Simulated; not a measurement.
# Interface traps by the conductance method, a continuum of levels: effects of single changes

MOS capacitor on an n-type substrate; psi is the band bending, negative in depletion; only majority carriers are counted. The traps exchange electrons with the conduction band; their admittance lies in parallel with Cd, and that pair in series with Cox and Rs. w = 2 pi f.

Inputs (values chosen for the exercise); band and dielectric values close to those of In0.53Ga0.47As:
```
symbol,value,unit,meaning
T,300,K,temperature
eps_r,14.2,,relative permittivity
Nd,2.1e16,cm^-3,donor density
EOT,2.4,nm,equivalent oxide thickness
ps,-0.31,V,band bending psi
sn,3e-17,cm^2,capture cross-section for electrons
vth,5.7e7,cm/s,thermal velocity
Dit,1.2e11,cm^-2 eV^-1,interface trap density
Rs,0,ohm cm^2,series resistance times area
```

Constants: q = 1.602176634e-19 C, kB = 1.380649e-23 J/K, Vt = kB T/q, eps0 = 8.8541878128e-14 F/cm where lengths are in cm. Results are converted to the units shown.

Each table varies one quantity; the others keep the values above.

## Admittance against frequency

Cox = 3.9 eps0/EOT, LD = sqrt(eps0 eps_r Vt/(q Nd)), u = psi/Vt, Cd = (eps0 eps_r/(sqrt(2) LD)) |exp(u) - 1|/sqrt(exp(u) - u - 1); ns = Nd exp(u); tau = 1/(sn vth ns), Cit = q Dit (Dit per eV). With x = w tau: Gp/w = Cit ln(1 + x^2)/(2 x), Cp = Cd + Cit arctan(x)/x. Z = Rs + 1/(i w Cox) + 1/(Gp + i w Cp); the bridge reads 1/Z = Gm + i w Cm. Ignoring Rs: Gp/w = w Cox^2 Gm/[Gm^2 + w^2 (Cox - Cm)^2].

Admittance against frequency:

| f (Hz) | x | Gp/w (nF/cm^2) | Cp (nF/cm^2) | Cm (nF/cm^2) | Gm/w (nF/cm^2) | extracted Gp/w (nF/cm^2) |
|---|---|---|---|---|---|---|
| 0.84 | 0.02371 | 0.2279 | 105.5 | 98.29 | 0.1978 | 0.2279 |
| 1.9 | 0.05364 | 0.5149 | 105.5 | 98.28 | 0.4470 | 0.5149 |
| 4.1 | 0.1157 | 1.105 | 105.4 | 98.22 | 0.9596 | 1.105 |
| 9.2 | 0.2597 | 2.416 | 105.1 | 97.94 | 2.098 | 2.416 |
| 20 | 0.5646 | 4.711 | 103.8 | 96.81 | 4.099 | 4.711 |
| 45 | 1.270 | 7.271 | 99.96 | 93.49 | 6.357 | 7.271 |
| 100 | 2.823 | 7.470 | 94.66 | 88.84 | 6.576 | 7.470 |
| 220 | 6.211 | 5.693 | 90.64 | 85.29 | 5.038 | 5.693 |
| 500 | 14.12 | 3.609 | 88.32 | 83.22 | 3.204 | 3.609 |
| 1100 | 31.05 | 2.127 | 87.23 | 82.25 | 1.891 | 2.127 |
| 2400 | 67.76 | 1.196 | 86.72 | 81.79 | 1.064 | 1.196 |

What does the table show?

Gp/w goes from 0.228 through a maximum of 7.47 (at f = 100 Hz among the rows listed) to 1.20 nF/cm^2; the exact peak is 7.74 nF/cm^2 at 70.1 Hz. Cp falls from 105 towards Cd = 86.3 nF/cm^2 as the traps cease to follow. Among the rows the measured Gm/w is largest at 100 Hz.

## The peak against band bending

The peak lies at x = 1.9803 with Gp/w = 0.40237 Cit. Dit and sn are taken as constant. The last column is the peak Gm/w reading at that frequency, Z = Rs + 1/(i w Cox) + 1/(Gp + i w Cp); the bridge reads 1/Z = Gm + i w Cm.

Result of one run:

| ps (V) | tau (s) | peak frequency (Hz) | Cd (nF/cm^2) | Gm/w there (nF/cm^2) |
|---|---|---|---|---|
| -0.129 | 4.092e-6 | 7.703e4 | 142.1 | 6.322 |

What becomes of these results when the band bending psi ps is changed from -0.129 to -0.09 V, all else the same?

Result of the changed run:

| ps (V) | tau (s) | peak frequency (Hz) | Cd (nF/cm^2) | Gm/w there (nF/cm^2) |
|---|---|---|---|---|
| -0.09 | 9.051e-7 | 3.482e5 | 174.9 | 6.069 |

The whole series:

| ps (V) | tau (s) | peak frequency (Hz) | Cd (nF/cm^2) | Gm/w there (nF/cm^2) |
|---|---|---|---|---|
| -0.052 | 2.081e-7 | 1.514e6 | 231.5 | 5.667 |
| -0.09 | 9.051e-7 | 3.482e5 | 174.9 | 6.069 |
| -0.129 | 4.092e-6 | 7.703e4 | 142.1 | 6.322 |
| -0.168 | 1.850e-5 | 1.704e4 | 121.8 | 6.486 |
| -0.207 | 8.360e-5 | 3770 | 108.0 | 6.601 |
| -0.246 | 3.779e-4 | 834.0 | 98.01 | 6.687 |
| -0.284 | 0.001644 | 191.8 | 90.52 | 6.752 |
| -0.323 | 0.007429 | 42.42 | 84.37 | 6.807 |
| -0.362 | 0.03358 | 9.385 | 79.32 | 6.852 |

The peak frequency falls from 1.51e6 to 9.38 Hz, a decade for every 59.5 mV of band bending, since ns falls as exp(psi/Vt). A bridge working from 100 Hz to 1 MHz sees the peak in 6 of these 9 rows, a window of 0.238 eV. The height of Gp/w stays at 7.74 nF/cm^2, while the reading Gm/w rises from 5.67 to 6.85 nF/cm^2.

Range of the model: In a narrow-gap semiconductor minority carriers respond as well once the bending nears the inversion point; they are left out.

Numbers from a small program (`OMP_NUM_THREADS=1 python calculate.py 2030044 2030045 out.jsonl`; about 0.01 s on one thread of a shared Intel Xeon 2.30GHz).
